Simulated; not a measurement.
Changing the anneal temperature T: hydrogen passivation and dissociation of interface defects with a spread of activation energies. Computed by a small Python program. Command: `OMP_NUM_THREADS=1 python calculate.py 3020224 3020225 out.jsonl passivation sweep`. One thread of a shared host (Intel(R) Xeon(R) Processor @ 2.30GHz), about 0.02 s of CPU time with the checks.

Active defects P react as P + H2 -> HP + H and HP -> P + H; released atomic hydrogen is removed. All defects start active. Activation energies are normally distributed, independently for the two reactions.

Inputs (values chosen for the exercise, close to those used for dangling bonds at Si/SiO2):
```
quantity                        value    unit
defect density N_0            1.1e+12   cm^-2
mean passivation energy E_f      1.49      eV
spread s_f                      0.054      eV
prefactor k_f0                3.6e-08  cm^3/s
mean dissociation energy E_d     2.66      eV
spread s_d                       0.11      eV
prefactor k_d0                1.7e+13     1/s
dissolved hydrogen [H2]       2.9e+18   cm^-3
anneal time t                    1300       s
```

Ambient: hydrogen.

Constants: k_B = 8.617333262e-05 eV/K.

Method. a = k_f0 [H2] exp(-E_f/k_B T), b = k_d0 exp(-E_d/k_B T); the active share of one kind of site is b/(a + b) + (a/(a + b)) exp(-(a + b) t). Full average: z from -5 to 5 in steps of 0.125 with normalised weights exp(-z^2/2), energy = mean + spread x z, over both energies.

One run for each value:
```
anneal temperature T (K)  active share  active share, single energy  dissociation rate b (1/s)
470                          9.680e-01                    9.858e-01                  5.099e-16
550                          1.559e-01                    4.900e-02                  7.182e-12
620                          5.096e-05                    5.026e-08                  4.057e-09
700                          4.829e-06                    6.139e-07                  1.200e-06
770                          1.968e-05                    3.580e-06                  6.612e-05
850                          7.617e-05                    1.882e-05                  2.877e-03
920                          2.090e-04                    6.345e-05                  4.559e-02
1000                         5.655e-04                    2.066e-04                  6.678e-01
1100                         1.624e-03                    7.095e-04                  1.105e+01
1200                         3.946e-03                    1.982e-03                  1.145e+02
```

Over the rows, active share goes from 0.968 through a minimum among these rows, 4.83e-6 at 700, to 0.00395; active share, single energy goes from 0.986 through a minimum among these rows, 5.03e-8 at 620, to 0.00198; dissociation rate b (1/s) rises from 5.10e-16 to 115 (exponent d ln y / d ln x 61 between the first rows and 27 between the last).

Extremes, crossings and ranges named in words are read from the listed rows.
